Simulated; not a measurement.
Changing the sheet density n_s: low-temperature mobility of a two-dimensional electron gas with static screening. Computed by a small Python program. Command: `OMP_NUM_THREADS=1 python calculate.py 3017384 3017385 out.jsonl twodeg sweep`. One thread of a shared host (Intel(R) Xeon(R) Processor @ 2.30GHz), about 0.07 s of CPU time with the checks.

One subband is filled, the gas is degenerate and scatters at the Fermi circle; one permittivity serves on both sides of the interface. All formulas are in SI units, masses times m_0. Piezoelectric and polar phonons are left out, and n_s is taken as set by a gate, independent of N_i.

Inputs (values chosen for the exercise, modelled on a GaAs heterojunction):

| quantity | value | unit |
|---|---|---|
| in-plane mass m | 0.0682 | m_0 |
| mass across the layer m_z | 0.0681 | m_0 |
| permittivity eps | 12.7 | - |
| valley degeneracy g_v | 1 | - |
| depletion charge N_d | 4.2e+10 | 1/cm^2 |
| roughness height Delta | 0.25 | nm |
| correlation length Lambda | 1.2 | nm |
| remote charge density N_i | 2.4e+10 | 1/cm^2 |
| distance d of the charges from the interface | 2.6 | nm |
| density rho | 5320 | kg/m^3 |
| sound velocity v_l | 5110 | m/s |
| deformation potential D_A | 11 | eV |
| temperature T | 77 | K |

Wave function: Fang-Howard. Roughness spectrum: Gaussian.

Constants: m_0 = 9.1093837015e-31 kg; e = 1.602176634e-19 C; eps_0 = 8.8541878128e-12 F/m; hbar = 1.054571817e-34 J s; k_B = 1.380649e-23 J/K.

Method:
- k_F = sqrt(2 pi n_s/g_v); E_F = hbar^2 k_F^2/(2 m); q_TF = g_v m e^2/(2 pi eps eps_0 hbar^2); Fang-Howard parameter b = [12 m_z e^2 (N_d + 11 n_s/32)/(eps eps_0 hbar^2)]^(1/3), mean depth 3/b; effective field F = e (N_d + n_s/2)/(eps eps_0).
- Form factors with u = q/b: screening G(q) = [1 + 9u/8 + 3u^2/8]/(1 + u)^3, remote charge P(q) = exp(-q d)/(1 + u)^3. Dielectric function eps(q) = 1 + q_TF G(q)/q, with q = 2 k_F sin(theta/2).
- Roughness: <|U|^2> = (e F)^2 S(q), S = pi Delta^2 Lambda^2 exp(-q^2 Lambda^2/4).
- 1/tau_t = (m/(pi hbar^3)) int_0^pi (1 - cos theta) <|U|^2>/eps(q)^2 dtheta; the quantum rate 1/tau_q drops the factor (1 - cos theta); 200 Gauss-Legendre points in s with theta = pi s^2, s from 0 to 1; mu = e tau_t/m.
- Remote charges: <|U|^2> = N_i [e^2 P(q)/(2 eps eps_0 q)]^2.
- Unscreened deformation potential in equipartition: 1/tau = m D_A^2 k_B T I/(rho v_l^2 hbar^3), I = int |psi|^4 dz = 3 b/16 for the Fang-Howard function (used for both wave-function options); mu = e tau/m. Bloch-Grueneisen temperature T_BG = 2 hbar v_l k_F/k_B.
- At the Fermi circle the rates add, so 1/mu is the sum; sheet resistance 1/(n_s e mu); mean free path hbar k_F mu/e; the quantum time adds the rates 1/tau_q, with the isotropic acoustic rate e/(m mu).

One run for each value:

| sheet density n_s (1/cm^2) | mobility mu (cm^2/(V s)) | roughness mobility (cm^2/(V s)) | remote-charge mobility (cm^2/(V s)) | acoustic mobility (cm^2/(V s)) | Dingle ratio tau_t/tau_q |
|---|---|---|---|---|---|
| 2.80e+11 | 2.3498e+05 | 1.8300e+07 | 5.9866e+05 | 3.9515e+05 | 4.2842 |
| 5.10e+11 | 2.5569e+05 | 5.8988e+06 | 1.2515e+06 | 3.3985e+05 | 3.9026 |
| 9.40e+11 | 2.2565e+05 | 1.8078e+06 | 2.6284e+06 | 2.8587e+05 | 3.0350 |
| 1.70e+12 | 1.6366e+05 | 5.7617e+05 | 5.3458e+06 | 2.3880e+05 | 2.1462 |
| 3.20e+12 | 9.1989e+04 | 1.7645e+05 | 1.1362e+07 | 1.9548e+05 | 1.4579 |
| 5.90e+12 | 4.4026e+04 | 6.0850e+04 | 2.3643e+07 | 1.6032e+05 | 1.1535 |
| 1.10e+13 | 2.0140e+04 | 2.3820e+04 | 5.0350e+07 | 1.3067e+05 | 1.1325 |
| 2.00e+13 | 1.0892e+04 | 1.2125e+04 | 1.0534e+08 | 1.0724e+05 | 1.3546 |

Describe and explain the trends.

Over the rows, mobility mu (cm^2/(V s)) goes from 235000 through a maximum among these rows, 256000 at 5.10e11, to 10900; roughness mobility (cm^2/(V s)) falls from 1.83e7 to 12100 (exponent d ln y / d ln x -1.9 between the first rows and -1.1 between the last); remote-charge mobility (cm^2/(V s)) rises from 599000 to 1.05e8 (exponent d ln y / d ln x about 1.2 throughout). The lowest separate mobility is phonons from 2.80e11 to 1.70e12, roughness from 3.20e12 to 2.00e13 per cm^2: faster electrons are deflected less by charges, while the field that presses them against the interface grows with n_s. Left out: 1.50e11 (the gas is not degenerate).

Caution (rows 2.80e11, 5.10e11): k_B T exceeds a quarter of E_F, so scattering at the Fermi circle alone and zero-temperature screening are rough. Caution (rows 1.70e12, 3.20e12, 5.90e12, 1.10e13, 2.00e13): E_F exceeds 1.1 (hbar^2 e^2 F^2/2 m_z)^(1/3), of the order of the first subband spacing (1.75 times that in a triangular well, less with self-consistent band bending), so a second subband may fill. Caution (rows 3.20e12, 5.90e12, 1.10e13, 2.00e13): E_F exceeds 100 meV in a band of small mass, where non-parabolicity and upper valleys, left out here, matter. Caution (rows 1.10e13): T is not well above T_BG, where phonon scattering freezes out faster than equipartition says; the acoustic mobility is a lower bound. Caution (rows 2.00e13): T is below the Bloch-Grueneisen temperature T_BG, so equipartition fails: the acoustic mobility is only a lower bound and the acoustic share of 1/mu is overstated.

Extremes, crossings and ranges named in words are read from the listed rows.
